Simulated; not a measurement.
# Image-sensor pixel with a pinned photodiode, signal and noise: what changes with what

A buried n layer between a heavily doped p+ surface layer and a p layer is emptied into a floating diffusion, read through a source follower with correlated double sampling (reset noise cancelled). One-dimensional abrupt junctions; no blooming, lag or crosstalk.

Inputs (values chosen for the exercise); material values close to those of silicon: temperature T = 300 K; band gap Eg = 1.11 eV; relative permittivity of the semiconductor eps_r = 11.5; conduction-band density of states at T Nc = 2.76e19 cm^-3; valence-band density of states at T Nv = 2.66e19 cm^-3; photodiode area A = 0.46 um^2; doping of the buried n layer Nn = 6.2e16 cm^-3; thickness of that layer a = 320 nm; doping of the p layer below Np = 5.9e15 cm^-3; built-in voltage Vb = 0.8 V; floating-diffusion capacitance Cf = 1.3 fF; usable swing of the floating diffusion dV = 0.6 V; source-follower gain As = 0.85; read noise at the output vn = 82 uV; absorption coefficient (light near 850 nm) al = 0.0537 1/um; optical loss before the silicon Rf = 0.04; dead layer x1 = 0.12 um; depth of collection x2 = 3 um; generation lifetime tg = 0.0038 s; depleted depth Wd = 1.7 um; diffusion dark flux per ni^2 Jd = 8.8e6 x 1e-20 cm^4/s; gain non-uniformity pr = 0.3 %; exposure ti = 100 ms; photons on the photodiode per exposure Ph = 380.

Constants: q = 1.602176634e-19 C, kB = 1.380649e-23 J/K, Vt = kB T/q, eps0 = 8.8541878128e-14 F/cm where lengths are in cm. Results are converted to the units shown.

Each table varies one quantity; the others keep the values above.

## Effect of the absorption coefficient

With k = 1 + Nn/Np, the two depletion regions meet at depth x = a sqrt(k)/(1 + sqrt(k)) from the p+ side; pinning voltage Vp = q Nn x^2/(2 eps0 eps_r) - Vb. Electrons in the diode at zero bias: Nn A [a - x0 (1 + 1/sqrt(k))], x0 = sqrt(2 eps0 eps_r Vb/(q Nn)). Floating-diffusion limit Cf dV/q; full well FW is the smaller of the two; conversion gain CG = q As/Cf; read noise in electrons vn/CG. QE = (1 - Rf)[exp(-al x1) - exp(-al x2)]. ni = sqrt(Nc Nv) exp(-Eg/(2 Vt)), Eg in volts; dark rates ni Wd A/tg (generation) and Jd ni^2 A (diffusion). Signal S = QE Ph; variance = S + dark rate x ti + (vn/CG)^2 + (pr S)^2; SNR = 20 log10(S/noise); dynamic range 20 log10(FW/noise at S = 0).

The same in every row: Vp (V) = 2.179; FW (electrons) = 4397; read noise (electrons) = 0.7828; dark rate (electrons/s) = 2.714; dynamic range (dB) = 73.40.

Result of one run:
```
al (1/um)      QE  SNR (dB)
4.1        0.5869     23.46
```

What becomes of these results when the absorption coefficient (light near 850 nm) al is changed from 4.1 to 0.027 1/um, all else the same?

Result of the changed run:
```
al (1/um)       QE  SNR (dB)
0.027      0.07159     14.21
```

The whole series:
```
al (1/um)       QE  SNR (dB)
0.01       0.02722     9.790
0.027      0.07159     14.21
0.074       0.1826     18.36
0.2         0.4104     21.90
0.55        0.7143     24.31
1.5         0.7912     24.76
4.1         0.5869     23.46
11          0.2564     19.84
30         0.02623     9.617
```

As al goes from 0.01 to 30 1/um, the SNR goes from 9.79 through a maximum of 24.8 (at al = 1.5 1/um among the rows listed) to 9.62 dB and the dynamic range stays at 73.4 dB. QE goes from 0.0272 through a maximum of 0.791 (at al = 1.5 1/um among the rows listed) to 0.0262: weakly absorbed light passes through, strongly absorbed light dies in the dead layer. In every row Vp passes 2 V, too high to empty the diode fully into a floating diffusion at usual supplies.

## Effect of the floating-diffusion capacitance

Same model as above.

The same in every row: Vp (V) = 2.179; QE = 0.1367; dark rate (electrons/s) = 2.714.

Result of one run:
```
Cf (fF)  FW (electrons)  read noise (electrons)  SNR (dB)  dynamic range (dB)
1.1                4119                  0.6623     17.09               73.78
```

What becomes of these results when the floating-diffusion capacitance Cf is changed from 1.1 to 4.9 fF, all else the same?

Result of the changed run:
```
Cf (fF)  FW (electrons)  read noise (electrons)  SNR (dB)  dynamic range (dB)
4.9                4397                   2.950     16.46               63.33
```

The whole series:
```
Cf (fF)  FW (electrons)  read noise (electrons)  SNR (dB)  dynamic range (dB)
0.25              936.2                  0.1505     17.13               64.74
0.41               1535                  0.2469     17.13               68.51
0.67               2509                  0.4034     17.12               71.61
1.1                4119                  0.6623     17.09               73.78
1.8                4397                   1.084     17.03               71.26
3                  4397                   1.806     16.87               67.38
4.9                4397                   2.950     16.46               63.33
8                  4397                   4.817     15.53               59.16
```

As Cf goes from 0.25 to 8 fF, the SNR falls from 17.1 to 15.5 dB and the dynamic range goes from 64.7 through a maximum of 73.8 (at Cf = 1.1 fF among the rows listed) to 59.2 dB. FW rises from 936 to 4400 electrons and the read noise rises from 0.151 to 4.82 electrons. While the floating diffusion limits FW both scale with Cf, so the dynamic range changes only through the dark shot noise, 0.52 electrons, which weighs less as the read noise grows; the diode takes over at Cf = 1.17 fF, beyond which only the noise grows. In every row Vp passes 2 V, too high to empty the diode fully into a floating diffusion at usual supplies.

## Effect of the depth of collection

Same model as above.

The same in every row: Vp (V) = 2.1795; FW (electrons) = 4397.3; read noise (electrons) = 0.78276; dark rate (electrons/s) = 2.7138; dynamic range (dB) = 73.399.

Effect of the depth of collection:
```
x2 (um)        QE  SNR (dB)
0.8      0.034202    10.852
1.3      0.058565    13.304
2        0.091594    15.306
3.2       0.14540    17.353
5         0.21989    19.171
8         0.32910    20.936
13        0.47621    22.548
20        0.62586    23.737
```

What does the comparison show?

As x2 goes from 0.8 to 20 um, the SNR rises from 10.9 to 23.7 dB and the dynamic range stays at 73.4 dB. QE rises from 0.0342 to 0.626; the absorption length is 18.6 um. In every row Vp passes 2 V, too high to empty the diode fully into a floating diffusion at usual supplies.

Computed by a small program: `OMP_NUM_THREADS=1 python calculate.py 2630116 2630117 out.jsonl`, one thread of a shared Intel Xeon 2.30GHz, about 0.01 s for the whole run.
